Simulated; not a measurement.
# From swing factor S back to trap density D_0

Model: MOS capacitor with interface traps: C-V stretch-out, conductance peak and subthreshold swing. Computed by a small Python program. Command: `OMP_NUM_THREADS=1 python calculate.py 3023402 3023403 out.jsonl mostraps inv`. One thread of a shared host (Intel(R) Xeon(R) Processor @ 2.30GHz), about 0.03 s of CPU time with the checks.

Energies at the interface are counted from the valence band. psi > 0 means bending towards depletion, so the surface potential is +psi. Boltzmann statistics, full ionisation, no quantum confinement. Traps are neutral when filled up to E_n, with a sharp (zero-temperature) occupation.

Inputs (values chosen for the exercise, modelled on silicon, with an insulator like Al2O3):
```
quantity                               value         unit
gap E_g                                  1.1           eV
electron mass m_e                      0.325          m_0
valleys M_c                                6            -
hole mass m_h                          0.817          m_0
dielectric constant eps_s                 12            -
doping N                             6.7e+17        cm^-3
insulator constant eps_ox               8.66            -
insulator thickness t_ox                  23           nm
work-function difference phi_ms        -0.76            V
fixed charge N_f                    -5.1e+10        cm^-2
neutrality level E_n                   0.409           eV
band bending towards depletion psi       0.7            V
temperature T                            200            K
edge density D_1                     1.3e+12  cm^-2 eV^-1
tail width w                            0.11           eV
```

Substrate: p-type. Trap spectrum: U-shaped.

Constants: m_0 = 9.1093837015e-31 kg; k_B = 1.380649e-23 J/K; h = 6.62607015e-34 J s; k_B = 8.617333262e-05 eV/K; eps_0 = 8.8541878128e-12 F/m; e = 1.602176634e-19 C.

Method:
- N_c = 2 M_c (2 pi m_e k_B T/h^2)^(3/2) and N_v = 2 (2 pi m_h k_B T/h^2)^(3/2), masses in units of m_0.
- n_i = sqrt(N_c N_v) exp(-E_g/2 k_B T); E_F = k_B T ln(N_v/N); phi_B = (k_B T/e) ln(N/n_i); L_D = sqrt(eps_s eps_0 k_B T/(e^2 N)); C_ox = eps_ox eps_0/t_ox.
- With u = psi/k_B T and r = (n_i/N)^2: F = sqrt(exp(-u) + u - 1 + r (exp(u) - u - 1)); Q_s = -sign(u) sqrt(2) eps_s eps_0 (k_B T/e) F/L_D; C_s = (eps_s eps_0/(sqrt(2) L_D)) |1 - exp(-u) + r (exp(u) - 1)|/F; at high frequency, below strong inversion, the terms in r are dropped.
- D(E) = D_0 + D_1 [exp(-E/w) + exp(-(E_g - E)/w)].
- E_F at the interface is E_s = E_F + psi; Q_it = -e int from E_n to E_s of D(E) dE; C_it = e D(E_s) (per volt); V_G = phi_ms + psi - (Q_s + Q_it + e N_f)/C_ox.
- C_LF = [1/C_ox + 1/(C_s + C_it)]^-1; C_HF = [1/C_ox + 1/C_s(HF)]^-1; high-low estimate D = [(1/C_LF - 1/C_ox)^-1 - (1/C_HF - 1/C_ox)^-1]/e; stretch-out |dV_G/d psi| = 1 + (C_s + C_it)/C_ox; swing factor at this bending (the subthreshold swing when psi lies between phi_B and 2 phi_B) S = ln(10) (k_B T/e)(1 + (C_s(HF) + C_it)/C_ox).

Task: A run gave the result below. Find the trap density D_0, known to lie between 4.2e+10 and 1.3e+11 cm^-2 eV^-1.

swing factor S = 76.42281 mV/decade

Result:

Each step takes the trial c = (a f_b - b f_a)/(f_b - f_a), f being the result less the target and a, b, c the logarithms of the listed values; c replaces end b, the old b replaces a if the sign of f changed, and otherwise f_a is halved.

Scan of the range:
```
trap density D_0 (cm^-2 eV^-1)  swing factor S (mV/decade)
4.20e+10                                           75.9145
5.07e+10                                           76.0805
6.12e+10                                           76.2807
7.39e+10                                           76.5229
8.92e+10                                           76.8147
1.08e+11                                           77.1733
1.30e+11                                           77.5929
```

False position (Illinois rule, in the logarithm of the input) inside the bracket:
```
step        end a        end b        trial  swing factor S (mV/decade)
1     6.12000e+10  7.39000e+10  6.83584e+10                     76.4172
2     7.39000e+10  6.83584e+10  6.86394e+10                     76.4226
3     7.39000e+10  6.86394e+10  6.86599e+10                     76.4230
4     6.86394e+10  6.86599e+10  6.86501e+10                     76.4228
```

Swing factor S rises at every point of a 13-point scan of the range (every second point is shown), so one value fits; it is bracketed by 6.12e10 and 7.39e10. The scan shows a straight line, so linear interpolation between any two rows gives the answer at once. Answer: trap density D_0 = 6.865e10 cm^-2 eV^-1.

Caution: the bulk E_F lies within 3 k_B T of the majority band, where the dopants may be only partly ionised. Caution: traps deeper than about 24 k_B T and minority carriers reach equilibrium slowly or not at all, so the charges here are limits for very slow sweeps.
